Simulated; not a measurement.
Changing the anneal (peak) temperature T: transient enhanced diffusion after implantation: plus-n interstitials, dissolving clusters and loss to the surface. Computed by a small Python program. Command: `OMP_NUM_THREADS=1 python calculate.py 3001387 3001388 out.jsonl ted sweep`. One thread of a shared host (Intel(R) Xeon(R) Processor @ 2.30GHz), about 0.01 s of CPU time with the checks.

The implant leaves n Q interstitials in clusters at depth R_p. While clusters last they hold the free interstitials at a supersaturation S = C_I/C_I*; interstitials drain to the surface, and the part f_I of the dopant diffusion that uses interstitials speeds up in proportion to S.

Inputs (values chosen for the exercise, modelled on arsenic in silicon):
```
quantity                                        value      unit
dopant prefactor D0                              9.56    cm^2/s
dopant activation energy E                          4        eV
interstitial share f_I of the diffusion           0.4         -
prefactor of D_I C_I*                         1.8e+26  1/(cm s)
activation energy of D_I C_I*                    4.99        eV
prefactor S0 of the supersaturation           7.2e-05         -
energy E_S of the supersaturation                 1.6        eV
implant dose Q                                5.8e+13    1/cm^2
interstitials kept per ion n                        1         -
depth of the damage R_p                           100        nm
surface recombination length L_s                  7.4        nm
starting width of the dopant profile sigma_0      6.2        nm
hold time t                                       340         s
```

Anneal: isothermal.

Constants: k_B = 8.617333262e-05 eV/K.

Method:
- D* = D0 exp(-E/(k_B T)); D_I C_I* = P0 exp(-E_I/(k_B T)); S = 1 + S0 exp(E_S/(k_B T)); flux to the surface J = D_I C_I* (S - 1)/(R_p + L_s); D/D* = f_I S + (1 - f_I)/S, taking vacancies as depleted to 1/S. 1 nm = 1e-7 cm.
- Temperatures in kelvin are T(C) + 273.15.
- Isothermal: T is constant for the time t. Integrate dN/dt = -J while N > 0 from N = n Q, and d(Dt)/dt = D* (D/D*) while N > 0, D* afterwards; sigma^2 = sigma_0^2 + 2 (Dt).

One run for each value; columns: (1) anneal (peak) temperature T (C); (2) budget (Dt) with the transient (cm^2); (3) budget without it (cm^2); (4) final width sigma (nm); (5) share of interstitials left:
```
(1)         (2)        (3)    (4)     (5)
700   3.485e-14  6.261e-18   6.74  0.9803
750   1.411e-13  6.441e-17   8.16  0.8583
800   5.018e-13  5.333e-16  11.78  0.1501
850   3.696e-13  3.658e-15  10.60  0.0000
900   2.576e-13  2.129e-14   9.48  0.0000
950   2.652e-13  1.073e-13   9.57  0.0000
1000  5.851e-13  4.763e-13  12.47  0.0000
1050  1.966e-12  1.889e-12  20.78  0.0000
1100  6.832e-12  6.777e-12  37.48  0.0000
```

Describe and explain the trends.

Over the rows, budget (Dt) with the transient (cm^2) lies between 3.48e-14 and 6.83e-12 without a single trend; budget without it (cm^2) rises from 6.26e-18 to 6.78e-12; final width sigma (nm) lies between 6.74 and 37.5 without a single trend. The ratio of the budgets falls from 5570 to 1.01. The budget passes a maximum: below it the clusters outlast the anneal, above it they are gone sooner and at a higher T, where each interstitial moves the dopant less (E is below E_I); at the highest T the equilibrium part takes over and the budget can rise again.

Caution (all rows): at doses this high heavy ions amorphise the silicon, boron forms immobile clusters with interstitials, and loops may form; each changes the number of interstitials released. Caution (all rows): a constant S is a simplification: real clusters ripen, so S falls during the anneal; extrinsic diffusion, dopant clustering and the effect of the surface on the dopant profile are ignored.

Extremes, crossings and ranges named in words are read from the listed rows.
